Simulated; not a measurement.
# Interstitial-substitutional diffusion of a fast metal impurity in a wafer (kick-out and dissociative mechanisms), step by step

A worked calculation. Computed by a small Python program that keeps every step. Command: `OMP_NUM_THREADS=1 python calculate.py 3026428 3026429 out.jsonl kickout walk`. One thread of a shared host (Intel(R) Xeon(R) Processor @ 2.30GHz), about 0.3 s of CPU time with the checks. Intermediate numbers are printed to about 7 digits and carried at full precision; extremes and crossings named in words are read from the listed rows.

The metal moves as an interstitial A_i and dissolves on lattice sites either by kicking out a self-interstitial (A_i = A_s + I) or by filling a vacancy (A_i + V = A_s). With A_i at its solubility, local equilibrium and c = C_s/C_s*, self-interstitials and vacancies obey C_I/C_I* = 1/c and C_V/C_V* = c.

Inputs (values chosen for the exercise, loosely like those of gold in silicon):
```
quantity                            value      unit
prefactor of D_i C_i*             1.7e+21  1/(cm s)
energy of D_i C_i*                   2.98        eV
prefactor of D_I C_I*             1.3e+26  1/(cm s)
energy of D_I C_I*                    4.9        eV
prefactor of D_V C_V*             5.6e+22  1/(cm s)
energy of D_V C_V*                   4.16        eV
prefactor of the solubility C_s*  6.3e+22    1/cm^3
energy of C_s*                       1.76        eV
temperature T                        1050         C
wafer thickness d                     775        um
time t                               7700         s
```

Constants: k_B = 8.617333262e-05 eV/K.

## Effective diffusivities

Each transport product and the solubility is prefactor x exp(-energy/(k_B T)). D_A = D_i C_i*/C_s*, D_K = D_I C_I*/C_s*, D_F = D_V C_V*/C_s*. Temperatures in kelvin are T(C) + 273.15.

solubility C_s* = 1.246332e+16 1/cm^3

D_A = 6.084442e-07 cm^2/s

D_K = 2.262458e-09 cm^2/s

D_F = 6.418435e-10 cm^2/s

D_A is 210 times D_K + D_F: in a crystal free of sinks, and as long as D_K/c stays well below D_A, the removal of self-interstitials or the supply of vacancies limits its uptake.

## Diffusivity against concentration

In defect-free silicon dc/dt = d/dx [(D_K/c^2 + D_F) dc/dx], c = 1 at both faces. D_K = D_I C_I*/C_s* and D_F = D_V C_V*/C_s*. The two terms are equal at c* = sqrt(D_K/D_F). Take c = 1, 0.5, 0.2, 0.1, 0.03 and 0.01.

c* = 1.877482

Effective diffusivity (cm^2/s):
```
c     kick-out term         total
1.00   2.262458e-09  2.904301e-09
0.50   9.049832e-09  9.691675e-09
0.20   5.656145e-08  5.720329e-08
0.10   2.262458e-07  2.268876e-07
0.03   2.513842e-06  2.514484e-06
0.01   2.262458e-05  2.262522e-05
```

c* exceeds 1, so kick-out leads at every c reached in in-diffusion. As c falls towards D_K/D_A = 0.0037 the supply of A_i no longer keeps up, and the kick-out term levels off as D_K/(c + D_K/D_A)^2.

## Closed forms

Pure kick-out: the centre rises as c_m = (2/d) sqrt(pi D_K t) while c_m is small. Pure dissociative or sink-rich cases give erfc profiles with depth 2 sqrt(D_F t) or 2 sqrt(D_A t). The short time that the interstitial metal needs to fill the wafer is neglected.

centre value c_m, closed form = 0.1909145

depth 2 sqrt(D_F t) = 44.46210 um

depth 2 sqrt(D_A t) = 1368.944 um

Caution: the depth 2 sqrt(D_A t) exceeds half the wafer, so in a sink-rich wafer the profiles from the two faces overlap and a single erfc no longer holds.

## Profile at time t

Numerical solution on half the wafer: 70 cells graded towards the face (edges at (d/2)(j/70)^2.5), flux = -gradient of the potential u = -D_K/c + D_F c, start c = 1e-4, stiff integration with tolerance 1e-6; results hold three digits (further zeros are padding). Metal per area = 2 C_s* x integral of c over the half wafer.

Profile:
```
depth (um)      c  erfc with D_F alone
0.78        0.984                 0.98
1.9         0.963                0.952
3.9         0.926                0.901
12          0.798                0.703
39          0.543                0.215
78          0.381               0.0131
160         0.255             3.60e-07
270         0.202               < 1e-7
370         0.188               < 1e-7
```

centre value c, numerical = 0.188

metal dissolved per area = 2.95e+14 1/cm^2

c drops to 0.798 within 3 % of the half thickness and is 0.188 at the centre: a U-shaped profile, since D_K/c^2 is small at the faces and large inside. The closed form gives 0.191 at the centre.

Checks made by the program: numerical centre value without vacancies against the square-root law, at c_m = 0.03 (relative difference 3e-03).
